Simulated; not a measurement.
# Which input was changed?

Model: sublimation growth of silicon carbide: vapour species, transport through an inert gas, growth rate and heat balance. Computed by a small Python program. Command: `OMP_NUM_THREADS=1 python calculate.py 3120360 3120361 out.jsonl pvt which`. One thread of a shared host (Intel(R) Xeon(R) Processor @ 2.30GHz), about 0.05 s of CPU time with the checks.

One-dimensional transport from source to seed; both surfaces are in equilibrium with SiC and carbon. Silicon is in excess in the vapour, so the carbon flux sets the growth. Molar volume of SiC 12.47 cm^3/mol; masses 28.09, 68.18 and 52.11 g/mol for Si, Si2C and SiC2.

Inputs (values chosen for the exercise, of the order of those over SiC in contact with graphite):
```
quantity,value,unit
A(Si),12.81,-
B(Si),27540,K
A(Si2C),14.85,-
B(Si2C),34230,K
A(SiC2),15.05,-
B(SiC2),34070,K
seed temperature T,2550,K
source less seed temperature,110,K
gap L,2.8,cm
inert gas pressure p,2900,Pa
diffusivity at 273 K and 1e5 Pa,0.095,cm^2/s
temperature exponent of D,1.6,-
sticking coefficient alpha,0.057,-
thermal conductivity of the crystal,0.17,W/(cm K)
heat released per mole of SiC,601,kJ/mol
boule length,3.5,cm
```

Constants: k_B = 1.380649e-23 J/K; u = 1.6605390666e-27 kg; N_A = 6.02214076e+23 1/mol.

Method:
- log10(p_i/Pa) = A_i - B_i/T.
- Si/C = (p_Si + 2 p_Si2C + p_SiC2)/(p_Si2C + 2 p_SiC2); the carbon carried is p_Si2C + 2 p_SiC2.
- D = D0 (T_m/273)^n (1e5/p) at the mean temperature T_m. Flux of species i: J_i = (p_source - p_seed)/(R_d + R_i), R_d = k_B T_m L/D, R_i = 2 sqrt(2 pi m_i k_B T_m)/alpha for the two surfaces. Growth rate = (J_Si2C + 2 J_SiC2) V_m/N_A.
- Excess silicon = (J_Si + 2 J_Si2C + J_SiC2)/(J_Si2C + 2 J_SiC2) - 1.
- The heat of growth q = rate x heat/V_m must flow back through the boule and raises its face by q h/k. With the back of the boule held at T, the face sits at T + x where x = q(T + x, dT - x) h/k; other heat flows are left out.

Problem. One of these inputs alone was changed, within the range given: source less seed temperature (55 to 220); gap L (1.4 to 5.6); diffusivity at 273 K and 1e5 Pa (0.0475 to 0.19); boule length (1.75 to 7). Which one, and to what value?

Results:
```
run,growth rate (mm/h),rate with self-heating (mm/h),Si/C in the vapour at the seed
before,0.2704497,0.2611272,1.643794
after,0.1834435,0.1771764,1.643794
```

Solution.

Each candidate set to reproduce growth rate, and what it then gives:
```
candidate,range searched,value needed,rate with self-heating (mm/h),Si/C in the vapour at the seed
source less seed temperature (K),55 to 220,86.60,0.17718,1.6438
gap L (cm),1.4 to 5.6,4.209,0.17917,1.6438
diffusivity at 273 K and 1e5 Pa (cm^2/s),0.0475 to 0.19,0.06320,0.17917,1.6438
boule length (cm),1.75 to 7,no effect,-,-
```

Only source less seed temperature fits every result: it went from 110 to 86.6 K. The next best candidate, diffusivity at 273 K and 1e5 Pa, misses one result by 1.1 %.
